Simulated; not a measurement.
Ellingham lines: oxide stability, oxygen pressures, gas ratios and reactions at interfaces: one step, computed by a small program.

dG = dH - T dS with constant dH and dS, pure solids at unit activity unless said otherwise, pressures in bar. The gas reaction is 2 CO + O2 -> 2 CO2. Melting, changes of phase, lower oxides and carbides, which would bend or add lines, are left out.

Problem. Free energies and dissociation pressures. dG = dH - T dS; metal and oxide coexist at log10 p(O2) = dG/(R T ln 10).

Inputs (values chosen for the exercise, modelled on Ta2O5 (oxide 1) and SiO2 (oxide 2)): dH of oxide 1 = -807.2 kJ/mol O2; dS of oxide 1 = -165 J/(mol K); dH of oxide 2 = -899.3 kJ/mol O2; dS of oxide 2 = -173 J/(mol K); temperature T = 775 K.

Reactions per mole of O2: 4/5 Ta + O2 -> oxide 1; Si + O2 -> oxide 2.

Constants: R = 8.314462618 J/(mol K).

Give: dG of oxide 1; dG of oxide 2; log10 p(O2) of oxide 1; log10 p(O2) of oxide 2.

Solution.

dG of oxide 1 = -679.325 kJ/mol O2

dG of oxide 2 = -765.225 kJ/mol O2

log10 p(O2) of oxide 1 = -45.79

log10 p(O2) of oxide 2 = -51.57

Oxide 2 lies lower, so its metal takes oxygen from the other oxide. Such pressures are far below any vacuum and are set only by buffers.
